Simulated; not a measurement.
# p-channel MOS with a buried SiGe layer: buried and surface channels, step by step

Computed by a small program: `OMP_NUM_THREADS=1 python calculate.py 2042184 2042185 out.jsonl`, one thread of a shared Intel Xeon 2.30GHz, about 0.02 s for the whole run. Printed values are rounded.

Gate, insulator, undoped silicon cap (tc), undoped SiGe layer (tw), n-type body with full ionisation. One permittivity for all semiconductor layers. u is the upward band bending at the top of the SiGe layer, where the buried holes p2 sit as a sheet; the surface holes p1 sit at the insulator. Each sheet is one two-dimensional band: p = D Vt ln(1 + exp(eta)), D = m m0 q/(pi hbar^2). E0 = Eg - Vt ln(Nc/Nd) is the height of the Fermi level above the valence edge in the neutral body. Cox = eps0 eox/tox.

Parameters, values chosen for the exercise; band and dielectric values close to those of silicon:

| symbol | value | unit | meaning |
|---|---|---|---|
| T | 300 | K | temperature |
| Eg | 1.12 | eV | band gap |
| eps_r | 11.7 |  | relative permittivity |
| Nc | 2.81e19 | cm^-3 | conduction-band density of states at T |
| eox | 3.9 |  | relative permittivity of the gate insulator (close to silicon dioxide) |
| tox | 2.8 | nm | insulator thickness |
| Nd | 4.6e17 | cm^-3 | donor density of the body below the channel |
| Vfb | 0.41 | V | flat-band voltage |
| x | 0.15 |  | germanium fraction of the buried layer |
| kv | 0.82 | eV | valence-band offset per unit of x |
| tc | 5.9 | nm | silicon cap thickness |
| tw | 9.2 | nm | thickness of the SiGe layer |
| m1 | 0.51 | m0 | density-of-states mass of holes at the surface |
| m2 | 0.22 | m0 | density-of-states mass of holes in the SiGe |
| u1 | 80 | cm^2/(V s) | hole mobility at the surface |
| u2 | 400 | cm^2/(V s) | hole mobility in the SiGe |
| Eq | 0.02 | eV | quantisation energy, taken equal in both channels |
| Vg | -1.23 | V | gate voltage |

Constants: q = 1.602176634e-19 C, kB = 1.380649e-23 J/K, hbar = 1.054571817e-34 J s, m0 = 9.1093837015e-31 kg, Vt = kB T/q, eps0 = 8.8541878128e-14 F/cm where lengths are in cm. Results are converted to the units shown.

Range of the model: Fixed quantisation energies and sheet charges are rough: real levels rise with the field, and thin caps let the two channels merge.

## Starting value

u = 0.82 V.

u at the start = 0.82 V

## Iteration 1: new u

Depletion below the SiGe: u - Vt = q Nd W^2/(2 eps0 eps_r) + q Nd W tw/(eps0 eps_r); N_dep = Nd W; eta2 = (u + kv x - Eq - E0)/Vt; us = u + q (N_dep + p2) tc/(eps0 eps_r); eta1 = (us - Eq - E0)/Vt; Vg = Vfb - us - q (N_dep + p1 + p2)/Cox. Newton step u(new) = u - (Vg(u) - Vg)/s, s = dVg/du by central differences over 1e-6 V.

W = 38.9370 nm
N_dep = 1.79110e12 cm^-2
p2 = 7.01266e10 cm^-2
us = 0.989835 V
p1 = 9.27219e11 cm^-2
Vg(u) = -0.942093 V
s = -7.74826
u after iteration 1 = 0.857158 V

## Iteration 2: new u

As before.

W = 40.0101 nm
N_dep = 1.84046e12 cm^-2
p2 = 2.82153e11 cm^-2
us = 1.05084 V
p1 = 5.94274e12 cm^-2
Vg(u) = -1.68864 V
s = -41.1810
u after iteration 2 = 0.846020 V

## Iteration 3: new u

As before.

W = 39.6909 nm
N_dep = 1.82578e12 cm^-2
p2 = 1.87160e11 cm^-2
us = 1.02970 V
p1 = 3.40896e12 cm^-2
Vg(u) = -1.32408 V
s = -25.2606
u after iteration 3 = 0.842296 V

## Course of the iteration

Stop when the step is below 1e-10 V, or after 40 iterations.

Course of the iteration:
```
iteration  u before the step (V)   step (V)
1                           0.82     0.0372
2                       0.857158    -0.0111
3                       0.846020   -3.72e-3
4                       0.842296   -3.61e-4
5                       0.841935   -3.08e-6
6                       0.841932  -2.23e-10
7                       0.841932          0
```

Converged in 7 iterations.

## Hole sheets and mean mobility

converged u = 0.841932 V

Depletion below the SiGe: u - Vt = q Nd W^2/(2 eps0 eps_r) + q Nd W tw/(eps0 eps_r); N_dep = Nd W; eta2 = (u + kv x - Eq - E0)/Vt; us = u + q (N_dep + p2) tc/(eps0 eps_r); eta1 = (us - Eq - E0)/Vt; Vg = Vfb - us - q (N_dep + p1 + p2)/Cox. Share p2/(p1 + p2); mean mobility (u1 p1 + u2 p2)/(p1 + p2); field in the cap q (N_dep + p2)/(eps0 eps_r).

p2 = 1.60685e11 cm^-2
p1 = 2.77055e12 cm^-2
share in the SiGe = 5.48182 %
mean mobility = 97.5418 cm^2/(V s)
field in the cap = 0.306388 MV/cm
drop across the cap = 0.180769 V

The drop across the cap is 1.47 of the offset kv x = 0.123 eV, so the surface is the deeper well for holes.
